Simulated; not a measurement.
Worked calculation: sublimation growth of silicon carbide: vapour species, transport through an inert gas, growth rate and heat balance. Computed by a small Python program that keeps every step. Command: `OMP_NUM_THREADS=1 python calculate.py 3120576 3120577 out.jsonl pvt walk`. One thread of a shared host (Intel(R) Xeon(R) Processor @ 2.30GHz), about 0.01 s of CPU time with the checks. Intermediate numbers are printed to about 6 digits and carried at full precision; extremes and crossings named in words are read from the listed rows.

One-dimensional transport from source to seed; both surfaces are in equilibrium with SiC and carbon. Silicon is in excess in the vapour, so the carbon flux sets the growth. Molar volume of SiC 12.47 cm^3/mol; masses 28.09, 68.18 and 52.11 g/mol for Si, Si2C and SiC2.

Inputs (values chosen for the exercise, of the order of those over SiC in contact with graphite):
```
quantity,value,unit
A(Si),12.78,-
B(Si),27530,K
A(Si2C),14.87,-
B(Si2C),34110,K
A(SiC2),15.14,-
B(SiC2),34080,K
seed temperature T,2380,K
source less seed temperature,31,K
gap L,2.7,cm
inert gas pressure p,320,Pa
diffusivity at 273 K and 1e5 Pa,0.1,cm^2/s
temperature exponent of D,1.64,-
sticking coefficient alpha,0.24,-
thermal conductivity of the crystal,0.27,W/(cm K)
heat released per mole of SiC,590,kJ/mol
boule length,3.5,cm
```

Constants: k_B = 1.380649e-23 J/K; u = 1.6605390666e-27 kg; N_A = 6.02214076e+23 1/mol.

## Vapour at seed and source

log10(p_i/Pa) = A_i - B_i/T. Si/C = (p_Si + 2 p_Si2C + p_SiC2)/(p_Si2C + 2 p_SiC2); the carbon carried is p_Si2C + 2 p_SiC2.

pressures at the seed (Pa): Si 16.3220, Si2C 3.4520, SiC2 6.6172

pressures at the source (Pa): Si 22.9880, Si2C 5.2765, SiC2 10.1108

Si/C in the vapour at the seed = 1.78848

total at the source = 38.3753 Pa

ratio of carbon carried, source over seed = 1.52809

Si is the main species at the seed.

## Transport and growth rate

D = D0 (T_m/273)^n (1e5/p) at the mean temperature T_m. Flux of species i: J_i = (p_source - p_seed)/(R_d + R_i), R_d = k_B T_m L/D, R_i = 2 sqrt(2 pi m_i k_B T_m)/alpha for the two surfaces. Growth rate = (J_Si2C + 2 J_SiC2) V_m/N_A. Excess silicon = (J_Si + 2 J_Si2C + J_SiC2)/(J_Si2C + 2 J_SiC2) - 1.

D = 1100.91 cm^2/s

R_d/R_i for SiC2 = 7.25866

fluxes (1/(cm^2 s)): Si 7.46330e+16, Si2C 1.94312e+16, SiC2 3.78561e+16

growth rate = 0.0709246 mm/h

excess silicon per SiC grown = 0.590772

time for the boule at this rate = 493.481 h

Diffusion through the gas limits the rate. These fluxes carry 0.59 silicon atoms per SiC beyond what growth needs; they must escape or react with the walls, and the source is left rich in carbon.

## Self-heating of the growth face

The heat of growth q = rate x heat/V_m must flow back through the boule and raises its face by q h/k. With the back of the boule held at T, the face sits at T + x where x = q(T + x, dT - x) h/k; other heat flows are left out.

heat of growth at the first rate = 0.0932138 W/cm^2

rise of the face x = 1.17106 K

rate with self-heating = 0.0687371 mm/h

loss of rate = 3.08438 %

## Pressure as the throttle

The formulas are those given above.

Against the inert gas pressure:
```
p (Pa),D (cm^2/s),R_d/R_i for SiC2,rate (mm/h)
10,3.52292e+04,2.26833e-01,4.68730e-01
30,1.17431e+04,6.80500e-01,3.44082e-01
100,3.52292e+03,2.26833e+00,1.78285e-01
300,1.17431e+03,6.80500e+00,7.50319e-02
1000,3.52292e+02,2.26833e+01,2.47892e-02
3000,1.17431e+02,6.80500e+01,8.50939e-03
10000,3.52292e+01,2.26833e+02,2.57974e-03
30000,1.17431e+01,6.80500e+02,8.62511e-04
80000,4.40365e+00,1.81467e+03,3.23747e-04
```

The exponent d ln(rate)/d ln p is -0.28 between the first rows and -1.00 between the last; R_d equals R_i at p = 44 Pa. At 8e4 Pa the rate is 0.013 of that at 1000 Pa, which is why a high pressure can hold growth back during heat-up. Rows with p below a few times 38 Pa, the vapour pressure of the source, are outside the dilute model.

Checks made by the program: small-dT limit of the rate against the derivative of the pressures (relative difference 7e-06).
